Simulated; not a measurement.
Time-domain thermoreflectance: layered heat flow under a modulated pulse train, and what the signal ratio measures. Changing the boundary conductance G under the metal. Computed by a small Python program. Command: `OMP_NUM_THREADS=1 python calculate.py 3113885 3113886 out.jsonl tdtr sweep`. One thread of a shared host (Intel(R) Xeon(R) Processor @ 2.30GHz), about 0.1 s of CPU time with the checks.

Pulses repeat at 80 MHz; heat is laid down at the surface, all layers are isotropic.

Inputs (values chosen for the exercise, modelled on aluminium on beta-Ga2O3): metal thickness d = 98 nm; metal conductivity = 190 W/(m K); metal heat capacity = 2.42 MJ/(m^3 K); substrate conductivity kappa = 15 W/(m K); substrate heat capacity C = 3.26 MJ/(m^3 K); modulation frequency f = 12 MHz; spot radius w (1/e^2, pump and probe) = 3.7 micrometre; delay t = 3000 ps.

Stack: metal, substrate.

Method:
- Penetration depth sqrt(kappa/(pi f C)); effusivity sqrt(kappa C); cooling time of the metal d C_m/G; Kapitza length kappa/G.
- For radial wave number k and angular frequency W each layer has u = sqrt(4 pi^2 k^2 + i W C/kappa) and gamma = kappa u. Surface impedance from below: Z = 1/gamma for the substrate; a layer of thickness L maps Z to (Z + tanh(u L)/gamma)/(1 + gamma Z tanh(u L)); a boundary adds 1/G.
- Response per absorbed watt H(W) = 2 pi int_0^(2/w) Z(k, W) exp(-pi^2 k^2 w^2) k dk by 20 Gauss-Legendre points.
- Signal: X + iY = sum_(m = -M..M) H(2 pi (f + m f_r)) exp(i 2 pi m f_r t) exp(-pi (m/M)^2 x 4), f_r = 80 MHz, M = 4000, with H(-W) the complex conjugate of H(W); V_in = X, V_out = Y, ratio = -V_in/V_out.

One run for each value:
```
boundary conductance G under the metal (MW/(m^2 K))  ratio -V_in/V_out  V_in (K/mW)  cooling time of the metal (ps)
10                                                              1.0544      0.87350                           23716
19                                                              1.3789      0.84921                           12482
37                                                              1.6397      0.72180                            6410
72                                                              1.6334      0.56124                            3294
140                                                             1.4630      0.43084                            1694
270                                                             1.3141      0.35537                             878
520                                                             1.2315      0.31936                             456
1000                                                            1.1911      0.30277                             237
```

Describe the trends.

Over the rows, ratio -V_in/V_out goes from 1.05 through a maximum among these rows, 1.64 at 37.0, to 1.19; V_in (K/mW) falls from 0.874 to 0.303 (exponent d ln y / d ln x -0.044 between the first rows and -0.082 between the last); cooling time of the metal (ps) falls from 23700 to 237 (exponent d ln y / d ln x about -1.0 throughout).

Extremes, crossings and ranges named in words are read from the listed rows.
